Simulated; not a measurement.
Worked calculation: polytypes and stacking faults of a tetrahedral semiconductor in an axial Ising model with couplings up to third neighbours. Computed by a small Python program that keeps every step. Command: `OMP_NUM_THREADS=1 python calculate.py 3001705 3001706 out.jsonl polytype walk`. One thread of a shared host (Intel(R) Xeon(R) Processor @ 2.30GHz), about 0.01 s of CPU time with the checks. Intermediate numbers are printed to about 7 digits and carried at full precision; extremes and crossings named in words are read from the listed rows.

Each double layer has s = +1 or -1 for the sense of its stacking step; E per pair of atoms = E0 - sum_n J_n <s_i s_(i+n)>, n = 1, 2, 3. Hexagonality h = (1 - <s_i s_(i+1)>)/2.

Inputs (values chosen for the exercise, of the order of those of GaAs for J, a, G and the gaps): J1 = 11.5 meV/pair; J2 = -0.889 meV/pair; J3 = -0.13 meV/pair; basal lattice constant a = 4 angstrom; shear modulus G = 50 GPa; Poisson ratio nu = 0.27; gap of 3C = 1.52 eV; gap of 4H = 1.51 eV; binding energy of the fault level E_b = 0.088 eV; in-plane mass m = 0.5 m0; effective density of states N_c at 300 K = 2.4e+19 1/cm^3; electron density n = 6.2e+16 1/cm^3; temperature T = 400 K.

Host polytype: 3C.

Constants: 1 eV/angstrom^2 = 16.02176634 J/m^2; m_0 = 9.1093837015e-31 kg; hbar = 1.054571817e-34 J s; k_B = 1.380649e-23 J/K; k_B = 8.617333262e-05 eV/K.

## Energies of the polytypes

correlations of the repeat units 3C (+), 2H (+-), 4H (++--), 6H (+++---), 15R (+++--), 8H (++++----), 21R (++++---), 9R (++-), rows 3C, 2H, 4H, 6H, 15R, 8H, 21R, 9R, columns n = 1, n = 2, n = 3:
```
[[1.000000, 1.000000, 1.000000],
 [-1.000000, 1.000000, -1.000000],
 [0.000000, -1.000000, 0.000000],
 [0.333333, -0.333333, -1.000000],
 [0.200000, -0.600000, -0.600000],
 [0.500000, 0.000000, -0.500000],
 [0.428571, -0.142857, -0.714286],
 [-0.333333, -0.333333, 1.000000]]
```

E - E(3C) = sum_n J_n (1 - C_n), C_n = <s_i s_(i+n)>. The gap is taken linear in h between 3C (h = 0) and 4H (h = 1/2), a rough rule, with a dash beyond.

Polytypes:
```
polytype         h  E - E(3C) (meV/pair)  gap by the linear rule (eV)
3C        0.000000               0.00000                     1.520000
2H        1.000000              22.74000                            -
4H        0.500000               9.59200                     1.510000
6H        0.333333               6.22133                     1.513333
15R       0.400000               7.56960                     1.512000
8H        0.250000               4.66600                     1.515000
21R       0.285714               5.33257                     1.514286
9R        0.666667              14.14800                            -
```

E(2H) - E(3C) = 22.74 meV/pair

E(4H) - E(3C) = 9.592 meV/pair

E(6H) - E(3C) = 6.221333 meV/pair

The lowest is 3C, 4.666 meV/pair below 8H. J1/|J2| = 12.94: for J3 = 0 and J2 < 0 the ground state is 2H below -2, 4H between -2 and 2, and 3C above 2; at 2 itself all periods with bands of two or more layers are degenerate.

## Back from three energies to J1, J2, J3

With d2, d4, d6 the energies of 2H, 4H, 6H over 3C: d2 = 2 J1 + 2 J3, d4 = J1 + 2 J2 + J3, d6 = (2/3) J1 + (4/3) J2 + 2 J3, so J2 = (d4 - d2/2)/2, J3 = (3/4)(d6 - (2/3) d4), J1 = d2/2 - J3.

J1 recovered = 11.5 meV/pair

J2 recovered = -0.889 meV/pair

J3 recovered = -0.1300000 meV/pair

## Stacking-fault energies

fault coefficients k_n, rows intrinsic, extrinsic, twin boundary, columns J1, J2, J3:
```
[[4, 4, 4],
 [4, 8, 8],
 [2, 4, 6]]
```

Faults in 3C: the sequences intrinsic (-), extrinsic (--), twin boundary (+ turns to -) are put between perfect repeats; k_n = (layers x C_n of the host) - sum_i s_i s_(i+n). gamma = sum k_n J_n/A, A = (sqrt 3/2) a^2; 1 meV/angstrom^2 = 16.02177 mJ/m^2.

gamma (mJ/m^2): intrinsic 48.47552, extrinsic 43.76256, twin boundary 21.58065

energy of the glide fault, intrinsic = 48.47552 mJ/m^2

The cheapest is the twin boundary fault.

## Splitting of a basal screw dislocation

Screw line, bounded by the intrinsic fault of energy gamma: b = a, partials b_p = a/sqrt 3; d = G b_p^2 (2 - 3 nu)/(8 pi gamma (1 - nu)). One partial is driven off by the shear stress gamma/b_p along its Burgers vector.

splitting width d = 3.568046 nm

stress to open the fault = 209.9052 MPa

## Electronic energy gained by the fault

The fault binds electrons in a two-dimensional band E_b below the conduction edge, g2 = m m0/(pi hbar^2) for one valley. With the Fermi level held by the bulk, eta = ln[n/N_c(T)], N_c(T) = N_c (T/300)^1.5, the grand potential falls by g2 (k_B T)^2 F1(x), x = eta + E_b/(k_B T), F1(x) = integral from 0 to infinity of ln(1 + exp(x - t)) dt; sheet density g2 k_B T ln(1 + e^x). Band bending by the trapped charge is left out, so the gain is an upper bound. Net fault energy = gamma of the intrinsic fault less the electronic gain.

x = -3.837204

sheet density = 1.535270e+11 1/cm^2

electronic gain = 0.008523985 mJ/m^2

net fault energy = 48.46700 mJ/m^2

The gain offsets 0.018 % of the fault energy. Caution: rows with n above 0.3 N_c(T) are near degeneracy, where eta = ln(n/N_c) underestimates the Fermi level.

## Gain against electron density

The formulas are those given above.

At T:
```
n (1/cm^3)          x  sheet density (1/cm^2)  gain (mJ/m^2)    gain/gamma  gain/gamma at T + 200 K
1.00e+14    -10.26692            2.502790e+08   1.382202e-05  2.851340e-07             1.491124e-07
1.00e+15     -7.96434            2.502398e+09   1.382094e-04  2.851117e-06             1.491097e-06
1.00e+16     -5.66175            2.498493e+10   1.381014e-03  2.848890e-05             1.490826e-05
1.00e+17     -3.35917            2.460312e+11   1.370383e-02  2.826959e-04             1.488126e-04
1.00e+18     -1.05658            2.148004e+12   1.277668e-01  2.635698e-03             1.462041e-03
5.00e+18      0.55285            7.252046e+12   5.125334e-01  1.057303e-02             6.813320e-03
2.00e+19      1.93915            1.492829e+13   1.346313e+00  2.777305e-02             2.246499e-02
```

For x well below 0 the gain is k_B T times the sheet density and linear in n; for x well above 0 the well fills and the gain grows only about as x^2. It stays below the fault energy in all rows; 200 K more changes it by a factor 0.52 at 1e16.

Checks made by the program: the recovered constants (relative difference below 1e-10).
